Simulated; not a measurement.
# From one set of inputs to another, one input at a time

Model: X-ray photoelectron analysis of a thin oxide on a semiconductor: attenuation lengths, thickness, angle series and band offsets. Computed by a small Python program. Command: `OMP_NUM_THREADS=1 python calculate.py 3113339 3113340 out.jsonl xps ladder`. One thread of a shared host (Intel(R) Xeon(R) Processor @ 2.30GHz), about 0.01 s of CPU time with the checks.

The same element is seen in the oxide and in the substrate, at nearly the same kinetic energy; films are flat and uniform, and the work function is ignored.

The inputs printed are set A. Set A is modelled on SiO2 on silicon; the values taken over come from a set modelled on SiO2 on 4H-SiC. Inputs not listed in the table keep their values of set A, so the rows need not describe a real material.

Inputs (values chosen for the exercise, modelled on SiO2 on silicon):
```
quantity                                           value     unit
photon energy                                     1486.6       eV
binding energy of the core level                    99.4       eV
oxide density                                       2.26   g/cm^3
oxide formula mass                                 60.08    g/mol
valence electrons per oxide formula                   16        -
oxide gap                                           8.77       eV
substrate density                                   2.33   g/cm^3
substrate formula mass                             28.09    g/mol
valence electrons per substrate formula                4        -
substrate gap                                       1.12       eV
oxide thickness d                                      3       nm
emission angle from the normal                        45  degrees
attenuation length over inelastic mean free path    0.89        -
carbon overlayer                                   0.066       nm
valence band offset used to make the data           4.47       eV
core level less valence band top, substrate        98.74       eV
core level less valence band top, thick oxide      98.53       eV
field in the oxide                                   1.3    MV/cm
```

Method:
- TPP-2M: lambda = E/(E_p^2 [b ln(c E) - C/E + D/E^2]) in angstrom, E_p = 28.8 sqrt(N_v rho/M), b = -0.10 + 0.944/sqrt(E_p^2 + E_g^2) + 0.069 rho^0.1, c = 0.191/sqrt(rho), U = N_v rho/M, C = 1.97 - 0.91 U, D = 53.4 - 20.8 U, with E = photon energy less binding energy in eV.
- Attenuation length L = factor x lambda.
- R_0 = (rho_o/M_o) L_o/((rho_s/M_s) L_s); peak ratio R = I_ox/I_sub = R_0 [exp(d/(L_o cos theta)) - 1]; hence d = L_o cos theta ln(1 + R/R_0). A carbon layer weakens both peaks alike, by exp(-d_C/(L_o cos theta)) if its L is taken equal to L_o. This R_0 leaves out intrinsic losses from the substrate peak, so calibrated values can be larger.
- Valence band offset = (E_core - E_v)(substrate) - (E_core - E_v)(oxide) + (core level separation at the interface, oxide less substrate). The separation is made here from the given offset; a uniform field F that raises the binding energy towards the surface shifts the oxide peak by e F <z>, <z> = d/(1 - exp(-x)) - d/x, x = d/(L_o cos theta), being the mean distance from the interface. Conduction band offset = oxide gap - substrate gap - valence band offset.

Each row keeps all changes above it:
```
input moved                                         from    to  L in the oxide (nm)      R_0  apparent valence band offset (eV)
set A                                                  -     -               3.4164  0.56342                             4.7044
oxide gap (eV)                                      8.77  9.04               3.4567  0.57006                             4.7039
oxide density (g/cm^3)                              2.26  2.27               3.4532  0.57200                             4.7040
attenuation length over inelastic mean free path    0.89  0.88               3.4144  0.57200                             4.7044
oxide thickness d (nm)                                 3   4.6               3.4144  0.57200                             4.8587
field in the oxide (MV/cm)                           1.3   1.2               3.4144  0.57200                             4.8288
photon energy (eV)                                1486.6   650               1.6971  0.57957                             4.8902
```

Which inputs carry the difference?

L in the oxide goes from 3.42 to 1.70, a factor 0.497 in all. The largest single move comes from photon energy (a factor 0.497). R_0 goes from 0.563 to 0.580, a factor 1.029 in all. The largest single move comes from photon energy (a factor 1.013). Apparent valence band offset goes from 4.70 to 4.89, a factor 1.04 in all. The largest single move comes from oxide thickness d (a factor 1.03), and field in the oxide works against it (a factor 0.9938). The single moves hold for this order of the switches; the total does not depend on the order.

Extremes, crossings and ranges named in words are read from the listed rows.
